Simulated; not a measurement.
Ellingham lines: oxide stability, oxygen pressures, gas ratios and reactions at interfaces. Changing the gas ratio supplied, reducing over oxidising. Computed by a small Python program. Command: `OMP_NUM_THREADS=1 python calculate.py 3003799 3003800 out.jsonl elling sweep`. One thread of a shared host (Intel(R) Xeon(R) Processor @ 2.30GHz), about 0.01 s of CPU time with the checks.

dG = dH - T dS with constant dH and dS, pure solids at unit activity unless said otherwise, pressures in bar. The gas reaction is 2 H2 + O2 -> 2 H2O. Melting, changes of phase, lower oxides and carbides, which would bend or add lines, are left out.

Inputs (values chosen for the exercise, modelled on Cr2O3 (oxide 1) and SiO2 (oxide 2)):

| quantity | value | unit |
|---|---|---|
| dH of oxide 1 | -740.9 | kJ/mol O2 |
| dS of oxide 1 | -171 | J/(mol K) |
| dH of oxide 2 | -911.1 | kJ/mol O2 |
| dS of oxide 2 | -175 | J/(mol K) |
| dH of the gas reaction | -492 | kJ/mol O2 |
| dS of the gas reaction | -110 | J/(mol K) |
| temperature T | 1350 | K |

Reactions per mole of O2: 4/3 Cr + O2 -> oxide 1; Si + O2 -> oxide 2. Gas buffer: H2/H2O.

Constants: R = 8.314462618 J/(mol K).

Method. dG = dH - T dS; metal and oxide coexist at log10 p(O2) = dG/(R T ln 10). log10 p(O2) of the gas = dG_gas/(R T ln 10) - 2 log10(ratio); an oxide is in equilibrium with the ratio log10 r* = (dG_gas - dG_oxide)/(2 R T ln 10).

One run for each value:

| gas ratio supplied, reducing over oxidising | log10 p(O2) of the gas | log10 p(O2) of oxide 1 | log10 p(O2) of oxide 2 |
|---|---|---|---|
| 1.00e-03 | -7.291 | -19.735 | -26.111 |
| 3.00e-02 | -10.245 | -19.735 | -26.111 |
| 1.00e+00 | -13.291 | -19.735 | -26.111 |
| 3.00e+01 | -16.245 | -19.735 | -26.111 |
| 1.00e+03 | -19.291 | -19.735 | -26.111 |
| 3.00e+04 | -22.245 | -19.735 | -26.111 |
| 1.00e+06 | -25.291 | -19.735 | -26.111 |
| 3.00e+07 | -28.245 | -19.735 | -26.111 |
| 1.00e+09 | -31.291 | -19.735 | -26.111 |

What does the table show, and why?

Over the rows, log10 p(O2) of the gas falls from -7.29 to -31.3; log10 p(O2) of oxide 1 does not change; log10 p(O2) of oxide 2 does not change. Each decade of the ratio moves p(O2) of the gas by two decades; the gas reduces an oxide once its p(O2) lies below that of the oxide.
